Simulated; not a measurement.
# Interface traps by the conductance method, a continuum of levels, step by step

A small program, about 0.02 s, one thread, Intel Xeon 2.30GHz (shared host): `OMP_NUM_THREADS=1 python calculate.py 2030131 2030132 out.jsonl` Printed values are rounded.

MOS capacitor on an n-type substrate; psi is the band bending, negative in depletion; only majority carriers are counted. The traps exchange electrons with the conduction band; their admittance lies in parallel with Cd, and that pair in series with Cox and Rs. w = 2 pi f.

Values chosen for this exercise; band and dielectric values close to those of silicon:
- T = 300 K (temperature)
- eps_r = 11.6 (relative permittivity)
- Nd = 2.4e16 cm^-3 (donor density)
- EOT = 3.4 nm (equivalent oxide thickness)
- ps = -0.196 V (band bending psi)
- sn = 3.6e-16 cm^2 (capture cross-section for electrons)
- vth = 2.2e7 cm/s (thermal velocity)
- Dit = 5.1e11 cm^-2 eV^-1 (interface trap density)
- Rs = 0 ohm cm^2 (series resistance times area)
- f = 11000 Hz (signal frequency)

Constants: q = 1.602176634e-19 C, kB = 1.380649e-23 J/K, Vt = kB T/q, eps0 = 8.8541878128e-14 F/cm where lengths are in cm. Results are converted to the units shown.

## Capacitances and time constant

Cox = 3.9 eps0/EOT, LD = sqrt(eps0 eps_r Vt/(q Nd)), u = psi/Vt, Cd = (eps0 eps_r/(sqrt(2) LD)) |exp(u) - 1|/sqrt(exp(u) - u - 1); ns = Nd exp(u); tau = 1/(sn vth ns), Cit = q Dit (Dit per eV).

Cox = 1015.63 nF/cm^2
Cd = 107.671 nF/cm^2
ns = 1.22337e13 cm^-3
tau = 1.03209e-5 s
Cit = 81.7110 nF/cm^2

## Parallel conductance and capacitance

With x = w tau: Gp/w = Cit ln(1 + x^2)/(2 x), Cp = Cd + Cit arctan(x)/x.

x = 0.713331
Gp/w = 23.5593 nF/cm^2
Cp = 178.647 nF/cm^2

The peak of Gp/w lies at x = 1.98 with the height 0.402 Cit; this frequency gives 0.288 Cit.

## What the bridge reads

Z = Rs + 1/(i w Cox) + 1/(Gp + i w Cp); the bridge reads 1/Z = Gm + i w Cm.

Cm = 152.260 nF/cm^2
Gm/w = 17.0315 nF/cm^2

## Extraction from the readings

Ignoring Rs: Gp/w = w Cox^2 Gm/[Gm^2 + w^2 (Cox - Cm)^2].

extracted Gp/w = 23.5593 nF/cm^2

With Rs = 0 this returns Gp/w exactly.
